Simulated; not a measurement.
# Thermodynamics of metal silicides: hull, first phase, silicon consumed, nucleation and stability against SiO2, step by step

A worked calculation. Computed by a small Python program that keeps every step. Command: `OMP_NUM_THREADS=1 python calculate.py 3014884 3014885 out.jsonl silphase walk`. One thread of a shared host (Intel(R) Xeon(R) Processor @ 2.30GHz), about 0.01 s of CPU time with the checks. Intermediate numbers are printed to about 6 digits and carried at full precision; extremes and crossings named in words are read from the listed rows.

Entropies of formation of the solids are neglected, so heats stand for free energies. Si fractions: M2Si 0.3333, MSi 0.5000, MSi2 0.6667.

Inputs (values chosen for the exercise, of the order of those of cobalt silicides for heats and volumes only):

| quantity | value | unit |
|---|---|---|
| heat of formation of M2Si | -39.1 | kJ/mol atoms |
| heat of formation of MSi | -47.5 | kJ/mol atoms |
| heat of formation of MSi2 | -33.2 | kJ/mol atoms |
| molar volume of M | 6.67 | cm^3/mol |
| molar volume of Si | 12.06 | cm^3/mol |
| Si fraction x_e at the lowest liquidus | 0.37 | - |
| metal thickness t | 33 | nm |
| silicon available t_Si | 13 | nm |
| change of interface energy gamma | 0.24 | J/m^2 |
| temperature T | 975 | K |
| dG of SiO2 at 900 K per mole of O2 | -750 | kJ/mol |
| dG of the oxide of M at 900 K per mole of O2 | -348 | kJ/mol |

Phases: M2Si, MSi, MSi2.

volumes of the three phases per mole of M (cm^3/mol): 9.89  13.2  23.5

resistivities of the three phases (microohm cm): 54  14  27

Constants: e = 1.602176634e-19 C; k_B = 8.617333262e-05 eV/K.

## Which phases are stable

A phase is stable if it lies below every straight line between a phase on its left and one on its right (M and Si at zero). Distance = its heat less the lowest such line, negative for a stable phase.

distance to the lowest tie line (kJ/mol atoms): M2Si -7.4333, MSi -11.3500, MSi2 -1.5333

All three are stable.

## First phase

Effective heat of formation: at the interface the mixture has the Si fraction x_e; the limiting element scales the heat, H_eff = H x_e/x if x_e < x, H (1 - x_e)/(1 - x) otherwise. The rule names the most negative as the first phase; its restriction to congruently melting phases is left out here.

H_eff (kJ/mol atoms): M2Si -36.9495, MSi -35.1500, MSi2 -18.4260

most negative H_eff = -36.9495 kJ/mol atoms

The rule picks M2Si, ahead of MSi by 1.8 kJ/mol; it is not the phase with the most negative heat itself. The rule is empirical and ignores nucleation barriers.

## Thickness, silicon consumed, volume change, sheet resistance

Per phase M_a Si_b, for ample silicon (not limited to t_Si): silicide thickness = t V/V_M; silicon consumed = t (b/a) V_Si/V_M; net volume change = V/(V_M + (b/a) V_Si) - 1; the top surface lies (silicide thickness - silicon consumed) above the old interface; sheet resistance = resistivity/thickness.

Films:

| phase | thickness (nm) | Si consumed (nm) | volume change (%) | top above old interface (nm) | sheet resistance (ohm) |
|---|---|---|---|---|---|
| M2Si | 48.931 | 29.834 | -22.1260 | 19.0975 | 11.0359 |
| MSi | 65.307 | 59.667 | -29.5248 | 5.6402 | 2.1437 |
| MSi2 | 116.267 | 119.334 | -23.6765 | -3.0675 | 2.3222 |

silicon consumed by MSi = 59.6672 nm

sheet resistance of MSi = 2.14371 ohm

For a given sheet resistance the silicon consumed goes as resistivity x (b/a)/V: M2Si 2.73, MSi 1.06, MSi2 2.30. It is least for MSi, which matters on shallow junctions and thin silicon. All three reactions shrink the total volume.

## End state on a thin silicon layer

Overall Si fraction x0 = (t_Si/V_Si)/(t_Si/V_Si + t/V_M). In equilibrium the two stable phases that bracket x0 share the atoms by the lever rule.

overall Si fraction x0 = 0.178898

End state: M + M2Si

share of atoms in the Si-richer phase = 0.536694

## Nucleation of MSi2 from MSi and Si

Where free silicon remains, MSi + Si -> MSi2 gains dH = 3 H(MSi2) - 2 H(MSi) per mole of M; per volume dG = |dH|/V(MSi2); r* = 2 gamma/dG, W* = 16 pi gamma^3/(3 dG^2). For comparison the same with MSi forming from the elements, 2 |H(MSi)|/V(MSi).

dH of the reaction = -4.6 kJ/mol M

driving force = 0.195745 kJ/cm^3

critical radius = 2.45217 nm

barrier W* = 37.7305 eV

W*/(k_B T) = 449.070

barrier for MSi from the elements = 0.0279108 eV

The barrier is 1400 times that of MSi from the elements, since little energy is left to gain: homogeneous nucleation is out of reach, and only sites that cut the interface energy (grain boundaries, triple junctions) can start it.

## Metal on SiO2

Per mole of O2: M + SiO2 -> oxide of M + (1/b) M_a Si_b has dG = G(oxide of M) - G(SiO2) + ((a + b)/b) H for each silicide; without silicide the last term is absent.

dG without silicide = 402 kJ/mol O2

dG with silicide (kJ/mol O2): M2Si 284.7, MSi 307.0, MSi2 352.2

lowest dG = 284.7 kJ/mol O2

The metal is stable on SiO2 (a tie line joins them), which helps in self-aligned silicide steps; adhesion to the oxide is then often poor.

## First phase against the interface composition

The formulas are those given above.

H_eff (kJ/mol atoms):

| x_e | M2Si | MSi | MSi2 | first phase |
|---|---|---|---|---|
| 0.10 | -11.7300 | -9.50 | -4.980 | M2Si |
| 0.20 | -23.4600 | -19.00 | -9.960 | M2Si |
| 0.30 | -35.1900 | -28.50 | -14.940 | M2Si |
| 0.36 | -37.5360 | -34.20 | -17.928 | M2Si |
| 0.42 | -34.0170 | -39.90 | -20.916 | MSi |
| 0.48 | -30.4980 | -45.60 | -23.904 | MSi |
| 0.54 | -26.9790 | -43.70 | -26.892 | MSi |
| 0.60 | -23.4600 | -38.00 | -29.880 | MSi |
| 0.66 | -19.9410 | -32.30 | -32.868 | MSi2 |
| 0.75 | -14.6625 | -23.75 | -24.900 | MSi2 |

Each phase is a triangle with its apex at its own composition. In order of x_e the first phase is M2Si, then MSi, then MSi2. On either side of all three the ranking is that of H/x (Si-poor) or H/(1 - x) (Si-rich).

Checks made by the program: conservation of silicon atoms (relative difference below 1e-10).
